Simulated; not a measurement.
Diffusion-limited precipitation (Ham) of oxygen in silicon, with curvature and internal gettering: one step, computed by a small program. Command: `OMP_NUM_THREADS=1 python calculate.py 3012964 3012965 out.jsonl oxyprecip walk`. One thread of a shared host (Intel(R) Xeon(R) Processor @ 2.30GHz), about 0.02 s of CPU time with the checks.

N equal spheres grow from a supersaturated solution; each draws the steady flux of an isolated sphere, and the matrix concentration C falls as they grow.

Question. Solubility, diffusivity and critical radius. C* and D are prefactor x exp(-energy/(k_B T)); S = C0/C*; capillary length l = 2 gamma/(C_p k_B T); critical radius r_c = l/ln S (strain ignored). Temperatures in kelvin are T(C) + 273.15.

Inputs (values chosen for the exercise, modelled on interstitial oxygen and iron in Czochralski silicon): oxygen concentration C0 = 5.4e+17 1/cm^3; solubility prefactor = 8.9e+22 1/cm^3; solubility energy = 1.52 eV; diffusion prefactor = 0.11 cm^2/s; diffusion energy = 2.52 eV; oxygen density in the precipitate C_p = 4.6e+22 1/cm^3; interface energy gamma = 0.54 J/m^2; temperature T = 850 C.

Constants: k_B = 8.617333262e-05 eV/K; k_B = 1.380649e-23 J/K.

Give: solubility C*; diffusivity D; supersaturation S; capillary length l; critical radius r_c.

Answer.

solubility C* = 1.345e+16 1/cm^3

diffusivity D = 5.416e-13 cm^2/s

supersaturation S = 40.13

capillary length l = 1.514 nm

critical radius r_c = 0.4101 nm
